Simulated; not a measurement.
Changing the iron density [Fe]: photoconductance decay in a wafer: bulk and surface recombination modes, and iron detection by pair splitting. Computed by a small Python program. Command: `OMP_NUM_THREADS=1 python calculate.py 3114094 3114095 out.jsonl pcd sweep`. One thread of a shared host (Intel(R) Xeon(R) Processor @ 2.30GHz), about 0.04 s of CPU time with the checks.

Both faces of the wafer have the same S; injection is low and all coefficients are constant. x runs from -W/2 to W/2.

Inputs (values chosen for the exercise, modelled on p-type silicon): thickness W = 200 micrometre; diffusivity D = 29.3 cm^2/s; bulk lifetime tau_b without iron = 6.3 microsecond; surface recombination velocity S = 52000 cm/s; electron cross section of Fe_i = 1.1e-14 cm^2; effective electron cross section of FeB = 4.4e-16 cm^2; thermal velocity v_th = 1.1e+07 cm/s.

Method:
- Even modes cos(a x) obey b tan b = S W/(2 D) with b = a W/2, odd modes sin(a x) obey -b cot b = S W/(2 D); each decays at the rate 1/tau_b + D a^2.
- tau_eff is the decay time of the first mode. The surface time is 1/(D a^2) of that mode; shortcuts for it are W/(2 S), W^2/(pi^2 D) and their sum, whose error is sum/surface time - 1.
- Low-injection rates add: 1/tau = 1/tau_eff + v_th sigma [Fe], with sigma of FeB before and of Fe_i after the pairs are split; [Fe] = C (1/tau_after - 1/tau_before), C = 1/(v_th (sigma_i - sigma_FeB)); a 1 % change needs about [Fe] = 0.01 C/tau_eff. The value for FeB is an effective one that includes re-emission from its level.

One run for each value; columns: (1) iron density [Fe] (1/cm^3); (2) lifetime after splitting (microsecond); (3) lifetime with pairs (microsecond); (4) drop of the lifetime (%):
```
(1)         (2)    (3)        (4)
1.00e+09  1.239  1.240  1.440e-02
3.20e+09  1.239  1.239  4.605e-02
1.00e+10  1.238  1.239  1.438e-01
3.20e+10  1.234  1.239  4.585e-01
1.00e+11  1.221  1.239  1.419e+00
3.20e+11  1.183  1.237  4.396e+00
1.00e+12  1.078  1.232  1.252e+01
3.20e+12  0.838  1.216  3.113e+01
1.00e+13  0.496  1.169  5.760e+01
```

What does the table show?

Over the rows, lifetime after splitting (microsecond) falls from 1.24 to 0.496 (exponent d ln y / d ln x -2.8e-4 between the first rows and -0.46 between the last); lifetime with pairs (microsecond) falls from 1.24 to 1.17; drop of the lifetime (%) rises from 0.0144 to 57.6 (exponent d ln y / d ln x 1.00 between the first rows and 0.54 between the last).

Extremes, crossings and ranges named in words are read from the listed rows.
